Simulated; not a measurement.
Scattering rates of a carrier in a spherical band by Fermi's golden rule: one step, computed by a small program. Command: `OMP_NUM_THREADS=1 python calculate.py 3021157 3021158 out.jsonl scatter walk`. One thread of a shared host (Intel(R) Xeon(R) Processor @ 2.30GHz), about 0.01 s of CPU time with the checks.

For isotropic or elastic processes the rate listed is the momentum relaxation rate; for polar optical scattering the out-scattering rate W and the momentum rate W (1 - (k'/k) <cos>) differ. Transfer to upper valleys is left out, so total rates above their minima (about 0.3 eV in GaAs) are too low.

Question. Polar optical phonons. Kane band: hbar^2 k^2/(2 m) = E (1 + alpha E), speed v = hbar k/(m (1 + 2 alpha E)), states per spin, volume and energy g(E) = m k (1 + 2 alpha E)/(2 pi^2 hbar^2); overlap factors are set to 1. Masses are multiplied by m_0 and all formulas are in SI units. Phonon occupation N_q = 1/(exp(hbar w/(k_B T)) - 1). Polar optical, unscreened: W = e^2 w (1/eps_inf - 1/eps_s) m (1 + 2 alpha E') ln|(k + k')/(k - k')| / (4 pi eps_0 hbar^2 k), times N_q for absorption (E' = E + hbar w) and N_q + 1 for emission (E' = E - hbar w > 0), with alpha = 0 for a parabolic band; mean cosine of the angle <cos> = (k^2 + k'^2)/(2 k k') - 1/ln|(k + k')/(k - k')|. Momentum rate of a polar process: W (1 - (k'/k) <cos>).

Inputs (values chosen for the exercise, for a model polar semiconductor):

| quantity | value | unit |
|---|---|---|
| effective mass m | 0.33 | m_0 |
| non-parabolicity alpha | 0.12 | 1/eV |
| static permittivity eps_s | 15.2 | - |
| high-frequency permittivity eps_inf | 12.3 | - |
| optical phonon energy hbar w | 66.1 | meV |
| temperature T | 300 | K |
| carrier energy E | 21 | meV |

Crystal: polar. Band: Kane. Impurity formula: Brooks-Herring. Further scattering: none.

Constants: k_B = 8.617333262e-05 eV/K; m_0 = 9.1093837015e-31 kg; e = 1.602176634e-19 C; hbar = 1.054571817e-34 J s; hbar = 6.582119569e-16 eV s; eps_0 = 8.8541878128e-12 F/m.

Give: Polar optical processes at E.

Answer.

Polar optical processes at E:

| process | W (1/s) | <cos> | momentum rate (1/s) |
|---|---|---|---|
| optical absorption | 2.088e+12 | 0.3320 | 6.706e+11 |
| optical emission | 0 | 0.0000 | 0 |

E lies below hbar w, so emission is forbidden. The 1/q^2 coupling favours forward scattering: for absorption <cos> = 0.33 and the momentum rate is 0.32 times W.
